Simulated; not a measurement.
Worked calculation: interstitial-substitutional diffusion of a fast metal impurity in a wafer (kick-out and dissociative mechanisms). Computed by a small Python program that keeps every step. Command: `OMP_NUM_THREADS=1 python calculate.py 3003912 3003913 out.jsonl kickout walk`. One thread of a shared host (Intel(R) Xeon(R) Processor @ 2.30GHz), about 0.3 s of CPU time with the checks. Intermediate numbers are printed to about 7 digits and carried at full precision; extremes and crossings named in words are read from the listed rows.

The metal moves as an interstitial A_i and dissolves on lattice sites either by kicking out a self-interstitial (A_i = A_s + I) or by filling a vacancy (A_i + V = A_s). With A_i at its solubility, local equilibrium and c = C_s/C_s*, self-interstitials and vacancies obey C_I/C_I* = 1/c and C_V/C_V* = c.

Inputs (values chosen for the exercise, loosely like those of gold in silicon):
```
quantity,value,unit
prefactor of D_i C_i*,2.7e+21,1/(cm s)
energy of D_i C_i*,2.98,eV
prefactor of D_I C_I*,1.9e+26,1/(cm s)
energy of D_I C_I*,5,eV
prefactor of D_V C_V*,5.5e+22,1/(cm s)
energy of D_V C_V*,4.11,eV
prefactor of the solubility C_s*,9.7e+22,1/cm^3
energy of C_s*,1.75,eV
temperature T,1100,C
wafer thickness d,525,um
time t,1800,s
```

Constants: k_B = 8.617333262e-05 eV/K.

## Effective diffusivities

Each transport product and the solubility is prefactor x exp(-energy/(k_B T)). D_A = D_i C_i*/C_s*, D_K = D_I C_I*/C_s*, D_F = D_V C_V*/C_s*. Temperatures in kelvin are T(C) + 273.15.

solubility C_s* = 3.663253e+16 1/cm^3

D_A = 8.515447e-07 cm^2/s

D_K = 2.310628e-09 cm^2/s

D_F = 1.235506e-09 cm^2/s

D_A is 240 times D_K + D_F: in a crystal free of sinks, and as long as D_K/c stays well below D_A, the removal of self-interstitials or the supply of vacancies limits its uptake.

## Diffusivity against concentration

In defect-free silicon dc/dt = d/dx [(D_K/c^2 + D_F) dc/dx], c = 1 at both faces. D_K = D_I C_I*/C_s* and D_F = D_V C_V*/C_s*. The two terms are equal at c* = sqrt(D_K/D_F). Take c = 1, 0.5, 0.2, 0.1, 0.03 and 0.01.

c* = 1.367548

Effective diffusivity (cm^2/s):
```
c,kick-out term,total
1.00,2.310628e-09,3.546134e-09
0.50,9.242511e-09,1.047802e-08
0.20,5.776569e-08,5.900120e-08
0.10,2.310628e-07,2.322983e-07
0.03,2.567364e-06,2.568600e-06
0.01,2.310628e-05,2.310751e-05
```

c* exceeds 1, so kick-out leads at every c reached in in-diffusion. As c falls towards D_K/D_A = 0.0027 the supply of A_i no longer keeps up, and the kick-out term levels off as D_K/(c + D_K/D_A)^2.

## Closed forms

Pure kick-out: the centre rises as c_m = (2/d) sqrt(pi D_K t) while c_m is small. Pure dissociative or sink-rich cases give erfc profiles with depth 2 sqrt(D_F t) or 2 sqrt(D_A t). The short time that the interstitial metal needs to fill the wafer is neglected.

centre value c_m, closed form = 0.1377041

depth 2 sqrt(D_F t) = 29.82557 um

depth 2 sqrt(D_A t) = 783.0148 um

Caution: the depth 2 sqrt(D_A t) exceeds half the wafer, so in a sink-rich wafer the profiles from the two faces overlap and a single erfc no longer holds.

## Profile at time t

Numerical solution on half the wafer: 70 cells graded towards the face (edges at (d/2)(j/70)^2.5), flux = -gradient of the potential u = -D_K/c + D_F c, start c = 1e-4, stiff integration with tolerance 1e-6; results hold three digits (further zeros are padding). Metal per area = 2 C_s* x integral of c over the half wafer.

Profile:
```
depth (um),c,erfc with D_F alone
0.53,0.979,0.98
1.3,0.95,0.951
2.6,0.903,0.902
7.9,0.745,0.708
26,0.454,0.218
52,0.298,0.0137
100,0.199,2.12e-06
180,0.149,< 1e-7
250,0.138,< 1e-7
```

centre value c, numerical = 0.137

metal dissolved per area = 4.64e+14 1/cm^2

c drops to 0.745 within 3 % of the half thickness and is 0.137 at the centre: a U-shaped profile, since D_K/c^2 is small at the faces and large inside. The closed form gives 0.138 at the centre.

Checks made by the program: numerical centre value without vacancies against the square-root law, at c_m = 0.03 (relative difference 3e-03).
